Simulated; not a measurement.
# Changing the pressure p

Model: gas equilibrium in the Si-H-Cl system over solid silicon: deposition, etching and selectivity. Computed by a small Python program. Command: `OMP_NUM_THREADS=1 python calculate.py 3003170 3003171 out.jsonl sicl sweep`. One thread of a shared host (Intel(R) Xeon(R) Processor @ 2.30GHz), about 0.2 s of CPU time with the checks.

Ideal gas over pure silicon; species H2, HCl, SiCl4, SiHCl3, SiH2Cl2, SiCl2; Cl2 and SiH4 are negligible. Pressures in bar.

Inputs (values chosen for the exercise, modelled on the Si-H-Cl system): temperature T = 1330 K; source per H2 in the feed y_s = 0.0016; HCl per H2 in the feed y_h = 0.014; start: log10 p(HCl)/bar = -2; largest number of steps = 60.

Silicon source: SiH2Cl2.

dH of formation from Si, H2, Cl2 (kJ/mol): HCl -94.6, SiCl4 -658.4, SiHCl3 -495.8, SiH2Cl2 -326.7, SiCl2 -170.7

dS of formation (J/(mol K)): HCl 5.96, SiCl4 -124, SiHCl3 -106, SiH2Cl2 -91.4, SiCl2 36.8

Constants: R = 8.314462618 J/(mol K).

Method:
- Per H2: Cl = 2 y_s + y_h, H = 2 + 2 y_s + y_h, Si = y_s. Cl/H is conserved; Si/Cl is not.
- K_i = exp[-(dH_i - T dS_i)/(R T)]. Eliminating Cl2 with HCl, a species SiH_a Cl_c has p = K_i K_HCl^(-c) p(HCl)^c p(H2)^((a - c)/2) =: Q_i p(HCl)^c p(H2)^((a - c)/2).
- Two unknowns: for a trial p(HCl), p(H2) follows from the sum of pressures = p; the residual is r = log10[(sum c p)/(2 p(H2) + sum a p)] - log10(Cl/H), the sums running over all species with c chlorine and a hydrogen atoms, HCl included.
- Newton steps in log10 p(HCl) with a backward difference of 1e-6; where no p(H2) fits (a dash) the trial is lowered by 0.5 and later steps stay below it, by halving; the larger root for p(H2) is taken; stop at |r| < 1e-10.
- (Si/Cl) in equilibrium = sum of silicon species/(sum c p). Yield = 1 - (Si/Cl)eq/(Si/Cl)feed: positive for deposition, negative for etching. The feed is at the boundary when y_s/(Cl per H2) equals the equilibrium ratio.

One run for each value:
```
pressure p (bar)  equilibrium yield  Si/Cl in equilibrium  share of chlorine as HCl
0.003                        0.4435                0.0518                    0.8964
0.008                        0.4422                0.0519                    0.8960
0.022                        0.4383                0.0522                    0.8949
0.058                        0.4285                0.0532                    0.8921
0.16                         0.4017                0.0557                    0.8845
0.42                         0.3380                0.0616                    0.8667
1.1                          0.1965                0.0747                    0.8278
3                           -0.0875                0.1012                    0.7529
```

What does the table show, and why?

Over the rows, equilibrium yield falls from 0.444 to -0.0875; Si/Cl in equilibrium rises from 0.0518 to 0.101 (exponent d ln y / d ln x 0.0025 between the first rows and 0.30 between the last); share of chlorine as HCl falls from 0.896 to 0.753 (exponent d ln y / d ln x -4.5e-4 between the first rows and -0.095 between the last). Deposition from the tetra- and trichloride makes more gas molecules than it uses, so low pressure favours it; 2 HCl + Si = SiCl2 + H2 keeps the number and does not respond.
